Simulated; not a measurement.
From one set of inputs to another, one input at a time: low-temperature mobility of a two-dimensional electron gas with static screening. Computed by a small Python program. Command: `OMP_NUM_THREADS=1 python calculate.py 3031471 3031472 out.jsonl twodeg ladder`. One thread of a shared host (Intel(R) Xeon(R) Processor @ 2.30GHz), about 0.07 s of CPU time with the checks.

One subband is filled, the gas is degenerate and scatters at the Fermi circle; one permittivity serves on both sides of the interface. All formulas are in SI units, masses times m_0. Piezoelectric and polar phonons are left out, and n_s is taken as set by a gate, independent of N_i.

The inputs printed are set A. Set A is modelled on an InAs channel; the values taken over come from a set modelled on a GaN heterojunction. Inputs not listed in the table keep their values of set A, so the rows need not describe a real material.

Inputs (values chosen for the exercise, modelled on an InAs channel):

| quantity | value | unit |
|---|---|---|
| in-plane mass m | 0.0304 | m_0 |
| mass across the layer m_z | 0.0293 | m_0 |
| permittivity eps | 15.1 | - |
| valley degeneracy g_v | 1 | - |
| sheet density n_s | 9.4e+11 | 1/cm^2 |
| depletion charge N_d | 3e+10 | 1/cm^2 |
| roughness height Delta | 0.79 | nm |
| correlation length Lambda | 5.4 | nm |
| remote charge density N_i | 7.3e+10 | 1/cm^2 |
| distance d of the charges from the interface | 5.1 | nm |
| density rho | 5680 | kg/m^3 |
| sound velocity v_l | 4210 | m/s |
| deformation potential D_A | 6.4 | eV |
| temperature T | 4.2 | K |

Wave function: Fang-Howard. Roughness spectrum: Gaussian.

Constants: m_0 = 9.1093837015e-31 kg; e = 1.602176634e-19 C; eps_0 = 8.8541878128e-12 F/m; hbar = 1.054571817e-34 J s; k_B = 1.380649e-23 J/K.

Method:
- k_F = sqrt(2 pi n_s/g_v); E_F = hbar^2 k_F^2/(2 m); q_TF = g_v m e^2/(2 pi eps eps_0 hbar^2); Fang-Howard parameter b = [12 m_z e^2 (N_d + 11 n_s/32)/(eps eps_0 hbar^2)]^(1/3), mean depth 3/b; effective field F = e (N_d + n_s/2)/(eps eps_0).
- Form factors with u = q/b: screening G(q) = [1 + 9u/8 + 3u^2/8]/(1 + u)^3, remote charge P(q) = exp(-q d)/(1 + u)^3. Dielectric function eps(q) = 1 + q_TF G(q)/q, with q = 2 k_F sin(theta/2).
- Roughness: <|U|^2> = (e F)^2 S(q), S = pi Delta^2 Lambda^2 exp(-q^2 Lambda^2/4).
- 1/tau_t = (m/(pi hbar^3)) int_0^pi (1 - cos theta) <|U|^2>/eps(q)^2 dtheta; the quantum rate 1/tau_q drops the factor (1 - cos theta); 200 Gauss-Legendre points in s with theta = pi s^2, s from 0 to 1; mu = e tau_t/m.
- Remote charges: <|U|^2> = N_i [e^2 P(q)/(2 eps eps_0 q)]^2.
- Unscreened deformation potential in equipartition: 1/tau = m D_A^2 k_B T I/(rho v_l^2 hbar^3), I = int |psi|^4 dz = 3 b/16 for the Fang-Howard function (used for both wave-function options); mu = e tau/m. Bloch-Grueneisen temperature T_BG = 2 hbar v_l k_F/k_B.
- At the Fermi circle the rates add, so 1/mu is the sum; sheet resistance 1/(n_s e mu); mean free path hbar k_F mu/e; the quantum time adds the rates 1/tau_q, with the isotropic acoustic rate e/(m mu).

Each row keeps all changes above it:

| input moved | from | to | roughness mobility (cm^2/(V s)) | Dingle ratio tau_t/tau_q | sheet resistance (ohm) |
|---|---|---|---|---|---|
| set A | - | - | 1.7292e+05 | 3.599 | 39.471 |
| deformation potential D_A (eV) | 6.4 | 8.8 | 1.7292e+05 | 3.594 | 39.544 |
| roughness height Delta (nm) | 0.79 | 0.35 | 8.8097e+05 | 11.981 | 8.683 |
| permittivity eps | 15.1 | 9.65 | 3.9025e+05 | 7.337 | 19.078 |
| remote charge density N_i (1/cm^2) | 7.3e+10 | 3.4e+11 | 3.9025e+05 | 22.334 | 25.959 |
| sheet density n_s (1/cm^2) | 9.4e+11 | 5.2e+11 | 7.3677e+05 | 26.541 | 49.307 |
| distance d of the charges from the interface (nm) | 5.1 | 32 | 7.3677e+05 | 28.875 | 18.520 |
| mass across the layer m_z (m_0) | 0.0293 | 0.2 | 8.2449e+05 | 32.291 | 17.450 |

Where does the difference come from?

Roughness mobility goes from 173000 to 824000, a factor 4.77 in all. The largest single move comes from roughness height Delta (a factor 5.09), and permittivity eps works against it (a factor 0.443). Dingle ratio tau_t/tau_q goes from 3.60 to 32.3, a factor 8.97 in all. The largest single move comes from roughness height Delta (a factor 3.33), and permittivity eps works against it (a factor 0.612). Sheet resistance goes from 39.5 to 17.4, a factor 0.442 in all. The largest single move comes from roughness height Delta (a factor 0.220), and permittivity eps works against it (a factor 2.20). The single moves hold for this order of the switches; the total does not depend on the order.

Caution (all rows): E_F exceeds 1.1 (hbar^2 e^2 F^2/2 m_z)^(1/3), of the order of the first subband spacing (1.75 times that in a triangular well, less with self-consistent band bending), so a second subband may fill. Caution (all rows): T is below the Bloch-Grueneisen temperature T_BG, so equipartition fails: the acoustic mobility is only a lower bound and the acoustic share of 1/mu is overstated.

Extremes, crossings and ranges named in words are read from the listed rows.
